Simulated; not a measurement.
k.p theory built from an empirical-pseudopotential calculation at Gamma: sweeps and comparisons. A value that a table varies takes the place of the one given here.

Empirical pseudopotential on the fcc lattice, atoms at +/- tau, tau = a (1,1,1)/8, no spin-orbit coupling. H(G,G') = c (2 pi/a)^2 |k + G|^2 delta + VS(q) cos(q.tau) + i VA(q) sin(q.tau), q = G - G', c = hbar^2/2m0; k and G in units of 2 pi/a; VS at |q|^2 = 3, 8, 11 and VA at 3, 4, 11, in rydberg, zero elsewhere. The basis is fixed: all 113 G with |G|^2 up to Gcut. Energies are counted from the fourth level at Gamma.

k.p in the lowest n states at Gamma: H_nm = (E_n + c k^2) delta + 2 c k.<n|G|m>, k in 1/angstrom; with all states of the basis it is exact.

Empirical pseudopotential on the fcc lattice, atoms at +/- tau, tau = a (1,1,1)/8, no spin-orbit coupling. H(G,G') = c (2 pi/a)^2 |k + G|^2 delta + VS(q) cos(q.tau) + i VA(q) sin(q.tau), q = G - G', c = hbar^2/2m0; k and G in units of 2 pi/a; VS at |q|^2 = 3, 8, 11 and VA at 3, 4, 11, in rydberg, zero elsewhere. The basis holds all G with |G|^2 up to a cut-off. Energies are counted from the fourth level at Gamma.

For a multiplet A of d_A states, W(B) = (4 c/(3 d_A)) sum over n in A, m in B and i = x, y, z of |<n|G_i|m>|^2 (G in 1/angstrom, <n|G_i|m> = sum_G c_n(G)* G_i c_m(G)); the mean inverse mass of A is 1 + sum_B W(B)/(E_A - E_B). Multiplets with W = 0 are left out.

Valence parameters: D(u) = c + 4 c^2 sum_m <n|u.G|m><m|u.G|n'>/(0 - E_m) on the valence triplet, in units of c, has eigenvalues L, M, M along [100] and (L + 2M + 2N)/3, (L + 2M - N)/3 twice along [111]; g1 = -(L + 2M)/3, g2 = -(L - M)/6, g3 = -N/6.

Constants: hbar^2/2m0 = 3.80998211 eV angstrom^2; Ry = 13.60569312 eV.

Parameters, chosen for this exercise (near those of GaAs; the results hold for these values, not for the real material):
- a = 5.656 angstrom (lattice constant)
- VS = (-0.231, 0.01, 0.06) Ry (symmetric form factors)
- VA = (0.069, 0.049, 0.012) Ry (antisymmetric form factors)
- Gcut = 20 (2 pi/a)^2 (largest |G|^2 of the fixed basis)
- VS3 = -0.231 Ry
- VS8 = 0.01 Ry
- VS11 = 0.06 Ry
- VA3 = 0.069 Ry
- VA4 = 0.049 Ry
- VA11 = 0.012 Ry

## How many bands a k.p model needs: band 5 from Gamma to X

Band 5 (counted from below) at k = f (1, 0, 0) 2 pi/a; n ends on whole multiplets.

Energies (eV):

| f | n = 8 | n = 15 | n = 27 | n = 113 (exact) |
|---|---|---|---|---|
| 0.000 | 1.372 | 1.372 | 1.372 | 1.372 |
| 0.125 | 2.108 | 2.070 | 2.068 | 2.068 |
| 0.250 | 3.410 | 3.131 | 3.126 | 3.125 |
| 0.375 | 4.924 | 3.031 | 3.009 | 3.004 |
| 0.500 | 5.706 | 2.548 | 2.508 | 2.500 |
| 0.625 | 6.429 | 2.189 | 2.124 | 2.111 |
| 0.750 | 7.310 | 1.980 | 1.882 | 1.864 |
| 0.875 | 8.352 | 1.930 | 1.788 | 1.763 |
| 1.000 | 9.552 | 1.971 | 1.806 | 1.761 |

With n = 8 the band stays within 0.05 eV of the exact one up to f = 0.125 (error at X: +7.791 eV). With n = 15 the band stays within 0.05 eV of the exact one up to f = 0.500 (error at X: +0.210 eV). With n = 27 the band stays within 0.05 eV of the exact one over the whole line (error at X: +0.044 eV). A smaller basis can only raise a level. The exact band has its minimum on these points at f = 0.000; n = 8 puts it at f = 0.000.

## Convergence with the plane-wave basis

E_s is the lowest empty singlet, Ep its W to the valence triplet, m its mass.

Results:

| cut-off | plane waves | E_s (eV) | Ep (eV) | m (m0) | g1 | g2 | g3 |
|---|---|---|---|---|---|---|---|
| 8 | 27 | 1.311 | 17.89 | 0.0685 | 6.13 | 1.93 | 2.66 |
| 11 | 51 | 1.332 | 18.22 | 0.0683 | 6.11 | 2.02 | 2.61 |
| 12 | 59 | 1.369 | 18.21 | 0.0701 | 6.06 | 1.93 | 2.57 |
| 16 | 65 | 1.368 | 18.23 | 0.0700 | 6.08 | 1.94 | 2.58 |
| 19 | 89 | 1.367 | 18.23 | 0.0700 | 6.08 | 1.94 | 2.58 |
| 20 | 113 | 1.372 | 18.22 | 0.0702 | 6.06 | 1.93 | 2.57 |
| 24 | 137 | 1.373 | 18.22 | 0.0703 | 6.06 | 1.93 | 2.57 |

Against the last row, E_s errs most, by -0.062 eV, at cut-off 8, and by -0.001 eV in the last row but one. Ep varies by 1.9 % over the table and m by 2.8 %: the mass, near E_s/Ep, inherits the errors of both. Local form factors fix the converged values only roughly. The gap is a difference of two levels, so it need not converge steadily, and here it does not.

## What each form factor does (empirical-pseudopotential levels)

Lowest empty singlet and triplet at Gamma and the valence width there (fixed basis); lowest empty level at X = (1,0,0) and L = (1/2,1/2,1/2) from the valence top, these levels and that top with all |k + G|^2 up to 21. Singlet and triplet count orbital degeneracy. VS3 is VS at |q|^2 = 3, and so on. The row for a keeps the form factors fixed, so it is no model of a real expansion, which changes them too. Each row changes one parameter from the base and keeps the others.

Results:

| case | singlet (eV) | triplet (eV) | X (eV) | L (eV) | width (eV) |
|---|---|---|---|---|---|
| base | 1.372 | 4.422 | 1.749 | 1.655 | 12.193 |
| a = 5.713 angstrom | 1.414 | 4.446 | 1.884 | 1.741 | 11.928 |
| VS3 = -0.241 Ry | 1.353 | 4.554 | 2.002 | 1.763 | 12.184 |
| VS8 = 0 Ry | 0.927 | 4.502 | 1.713 | 1.445 | 12.348 |
| VS11 = 0.05 Ry | 0.877 | 4.261 | 1.505 | 1.328 | 12.405 |
| VA3 = 0.059 Ry | 1.287 | 4.308 | 1.551 | 1.569 | 12.163 |
| VA4 = 0.039 Ry | 1.364 | 4.248 | 1.765 | 1.499 | 12.164 |
| VA11 = 0.002 Ry | 1.591 | 4.431 | 1.870 | 1.728 | 12.115 |

The largest shifts from the base row, up to three for each result and ties (the steps differ in size, so this ranks the rows, not the parameters). singlet (eV): VS11 -0.495, VS8 -0.445, VA11 +0.219. triplet (eV): VA4 -0.173, VS11 -0.160, VS3 +0.133. X (eV): VS3 +0.253, VS11 -0.244, VA3 -0.198. L (eV): VS11 -0.327, VS8 -0.211, VA4 -0.156. width (eV): a -0.265, VS11 +0.212, VS8 +0.155.

Run: a small program, `OMP_NUM_THREADS=1 python calculate.py 1081124 1081125 out.jsonl`; Intel(R) Xeon(R) Processor @ 2.30GHz, one thread, shared host; about 0.7 s of CPU time with all checks.
